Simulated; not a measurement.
Inputs raised by 10 %, one at a time: current of a Schottky diode by thermionic-emission-diffusion theory, and its read-back from I-V-T and C-V data. Computed by a small Python program. Command: `OMP_NUM_THREADS=1 python calculate.py 3028927 3028928 out.jsonl schottky sens`. One thread of a shared host (Intel(R) Xeon(R) Processor @ 2.30GHz), about 0.01 s of CPU time with the checks.

Full ionisation, no tunnelling, no recombination current. V is the voltage across the junction itself, forward positive.

Inputs (values chosen for the exercise, modelled on n-type Ga2O3): Richardson constant A* = 32.3 A/(cm^2 K^2); effective density of states at 300 K, N_c = 3.5e+18 1/cm^3; permittivity eps = 10.2; mobility mu = 120 cm^2/(V s); barrier without image force phi_0 (mean) = 1.08 eV; doping N = 4.2e+15 1/cm^3; series resistance R_s = 16 milliohm cm^2; junction voltage V = 0.42 V; temperature T = 300 K; standard deviation sigma = 110 meV; relative change of sigma^2 with bias, rho = 0.68 1/V.

Barrier: Gaussian spread of heights.

Constants: k_B = 8.617333262e-05 eV/K; e = 1.602176634e-19 C; eps_0 = 8.8541878128e-12 F/m.

Method:
- N_c(T) = N_c (T/300 K)^(3/2); V_bi = phi_0 - (k_B T/e) ln(N_c(T)/N); surface field F = sqrt(2 e N (V_bi - V - k_B T/e)/(eps eps_0)); image lowering d_phi = sqrt(e F/(4 pi eps eps_0)); effective barrier phi = phi_0 - d_phi - sigma^2 (1 - rho V)/(2 k_B T).
- Collection velocity v_R = A* T^2/(e N_c(T)); diffusion velocity v_D = mu F; J = e N_c(T) v_R/(1 + v_R/v_D) exp(-phi/k_B T) [exp(e V/k_B T) - 1].
- Terminal voltage V + J R_s.
- Ideality n = (e/k_B T)/(d ln J/dV) by a central difference of +/- 1 mV; J_0 = J exp(-e V/(n k_B T)); apparent barrier phi_IV = k_B T ln(A* T^2/J_0); a C-V plot gives phi_CV = phi_0, the mean without lowering.

Runs:
```
input moved                                       from        to  current density J (A/cm^2)  ideality factor n  apparent barrier phi_IV (eV)  image lowering (meV)
base run                                             -         -                    0.012145             1.2301                       0.84021                19.228
barrier without image force phi_0 (mean) (eV)     1.08     1.188                    0.000207             1.2220                       0.94778                20.269
doping N (1/cm^3)                              4.2e+15  4.62e+15                    0.012768             1.2298                       0.83901                19.718
Richardson constant A* (A/(cm^2 K^2))             32.3     35.53                    0.012577             1.2310                       0.84151                19.228
junction voltage V (V)                            0.42     0.462                    0.045395             1.2345                       0.83894                18.774
temperature T (K)                                  300       330                    0.043054             1.2142                       0.86400                18.972
standard deviation sigma (meV)                     110       121                    0.047230             1.2828                       0.79106                19.228
permittivity eps                                  10.2     11.22                    0.011198             1.2295                       0.84248                17.902
```

Exponents ln(y'/y) / ln(x'/x):
```
input                                     current density J  ideality factor n  apparent barrier phi_IV  image lowering
barrier without image force phi_0 (mean)            -42.735             -0.070                    1.264           0.553
doping N                                              0.524             -0.003                   -0.015           0.264
Richardson constant A*                                0.366              0.008                    0.016           0.000
junction voltage V                                   13.833              0.037                   -0.016          -0.251
temperature T                                        13.278             -0.137                    0.293          -0.141
standard deviation sigma                             14.249              0.440                   -0.632           0.000
permittivity eps                                     -0.852             -0.005                    0.028          -0.750
```

To which inputs is each result most sensitive?

Among the inputs moved here: current density J answers most in size to barrier without image force phi_0 (mean) (exponent -42.735), next to standard deviation sigma (+14.249). Ideality factor n answers most in size to standard deviation sigma (exponent +0.440), next to temperature T (-0.137). Apparent barrier phi_IV answers most in size to barrier without image force phi_0 (mean) (exponent +1.264), next to standard deviation sigma (-0.632). Image lowering answers most in size to permittivity eps (exponent -0.750), next to barrier without image force phi_0 (mean) (+0.553); its exponent is below 0.0005 for Richardson constant A*, standard deviation sigma. Its exponent +0.264 in doping N: F grows as N^(1/2) and the lowering as F^(1/2).

Caution (all rows): the current comes from the far low tail of the Gaussian, where pinch-off of small patches makes the formula unreliable.
